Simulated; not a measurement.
Worked calculation: liquidus of a compound AB in a simple-solution melt, liquid-phase epitaxy and vapour pressures. Computed by a small Python program that keeps every step. Command: `OMP_NUM_THREADS=1 python calculate.py 3003220 3003221 out.jsonl liq35 walk`. One thread of a shared host (Intel(R) Xeon(R) Processor @ 2.30GHz), about 0.03 s of CPU time with the checks. Intermediate numbers are printed to about 5 digits and carried at full precision; extremes and crossings named in words are read from the listed rows.

x is the atom fraction of B in the melt. The melt is a simple solution: R T ln gamma_B = W (1 - x)^2, R T ln gamma_A = W x^2, W = a + b T. The solid AB is stoichiometric.

Inputs (values chosen for the exercise, modelled on GaP for the melt): melting point T_F = 1740 K; entropy of fusion S_F = 69 J/(mol K); interaction a = 11.2 kJ/mol; interaction slope b = -20.1 J/(mol K); saturation temperature T = 1129 K; step dT = 9.7 K; cooling rate c = 1.3 K/min; growth time t = 0.36 min; diffusivity in the melt D = 9.9e-05 cm^2/s; molar volume of the melt V_L = 12.5 cm^3/mol; lattice constant a0 = 5.451 angstrom; melt depth w = 3.5 mm; heat of evaporation of A = 255 kJ/mol; entropy of evaporation of A = 102 J/(mol K); heat of evaporation of B as (1/2) B2 = 80 kJ/mol; entropy of evaporation of B as (1/2) B2 = 67.4 J/(mol K).

Growth programme: step cooling.

Constants: R = 8.314462618 J/(mol K); N_A = 6.02214076e+23 1/mol; k_B = 8.617333262e-05 eV/K.

## Solubility on the A-rich side

Liquidus (Vieland): f(x) = R T ln[4 x (1 - x)] + 2 W (1/2 - x)^2 + S_F (T_F - T) = 0. Newton steps with f' = (1 - 2x)[R T/(x (1 - x)) - 2 W], from the dilute estimate x = (1/4) exp[-(S_F (T_F - T) + W/2)/(R T)]; stop below 1e-13; f under 1e-6 shown as 0.

W = -11.4929 kJ/mol

Newton steps:
```
step          x    f (J/mol)  f' (J/mol)
1     0.0051677   6.9535e+01  1.8298e+06
2     0.0051297  -2.5510e-01  1.8432e+06
3     0.0051299  -3.4169e-06  1.8432e+06
4     0.0051299            0  1.8432e+06
```

solubility x = 0.0051299

The dilute estimate is 1.007 of the root. An ideal melt (W = 0) would dissolve x = 0.0028; the B-rich branch lies at 1 - x.

## Slope of the liquidus

dx/dT = -(df/dT)/f', df/dT = R ln[4 x (1 - x)] + 2 b (1/2 - x)^2 - S_F, f' = (1 - 2x)[R T/(x (1 - x)) - 2 W]. Concentrations: C_L = x N_A/V_L in the melt, C_S = 4/a0^3 in the solid; m = dT/dC_L.

dx/dT = 6.0330e-05 1/K

C_L = 2.4714e+20 1/cm^3

C_S = 2.4696e+22 1/cm^3

slope m = 3.4405e-19 K cm^3

apparent heat of solution k_B T^2 d ln x/dT = 1.2918 eV

## Layer thickness

Semi-infinite melt (Hsieh): step d = 2 dT sqrt(D t/pi)/(C_S m); ramp d = (4/3) c sqrt(D/pi) t^(3/2)/(C_S m); supercooling is their sum. A melt of depth w can give at most w (undercooling)/(C_S m).

thickness d = 0.59569 micrometre

largest thickness from this melt = 3.9956 micrometre

sqrt(D t)/w = 0.13212

The layer uses 15 % of what the melt could give.

## Three programmes

The formulas are those given above.

Thickness (micrometre):
```
t (min)    step        ramp  supercooling  sqrt(D t) (mm)
0.2      0.4440  7.9340e-03         0.452          0.3447
0.5      0.7020  3.1362e-02         0.733          0.5450
1.0      0.9928  8.8705e-02         1.082          0.7707
2.0      1.4040  2.5089e-01         1.655          1.0900
5.0      2.2200  9.9175e-01         3.212          1.7234
10.0     3.1395  2.8051e+00         5.945          2.4372
20.0     4.4400  7.9340e+00        12.374          3.4467
```

Step cooling goes as t^(1/2), ramp cooling as t^(3/2); they are equal at t = 3 dT/(2 c) = 11.2 min. The local exponent of their sum runs from 0.53 to 1.06. Rows with sqrt(D t) above about half the depth of 3.5 mm are overestimates. In the late ramp rows the undercooling is so large that the liquidus slope is not constant.

## Vapour pressures and congruent evaporation

Over the A-rich liquidus: p_A = gamma_A (1 - x) exp(S_A/R - H_A/(R T)), p_B2 = [gamma_B x exp(S_B/R - H_B/(R T))]^2, in bar. Free evaporation is congruent while the A flux over this liquidus is at least the B flux; with A and B2 taken as equal in mass for the estimate, T_c solves p_A = 2 p_B2.

log10 p_A = -6.4721

log10 p_B2 = -5.9937

congruent temperature T_c = 1003.6 K

T is above T_c: in vacuum B leaves faster and droplets of A form unless a B flux is supplied.

## The liquidus

The formulas are those given above.

Solubility; ideal: W = 0; dilute: (1/4) exp[-(S_F (T_F - T) + W/2)/(R T)]:
```
T (K)           x       ideal      dilute  W (kJ/mol)
870    9.6055e-05  6.2208e-05  9.6062e-05     -6.2870
1009   1.0504e-03  6.1248e-04  1.0517e-03     -9.0809
1148   6.3891e-03  3.4744e-03  6.4494e-03    -11.8748
1288   2.5844e-02  1.3777e-02  2.6976e-02    -14.6888
1427   7.4592e-02  4.2283e-02  8.4601e-02    -17.4827
1566   1.6839e-01  1.1196e-01  2.1659e-01    -20.2766
1670   2.8659e-01  2.2898e-01  3.9506e-01    -22.3670
1723   3.9455e-01  3.5981e-01  5.2187e-01    -23.4323
```

x over the ideal value is 1.54 in the first row and 1.10 in the last, and lies between 1.10 and 1.88: W > 0 lowers the solubility and W < 0 raises it, by about exp(-W/(2 R T)) when dilute. The dilute form is within 5 % in 4 of the eight rows. Near T_F the liquidus closes as a parabola about x = 1/2.

Checks made by the program: x against bracketed root finding (relative difference below 1e-10).
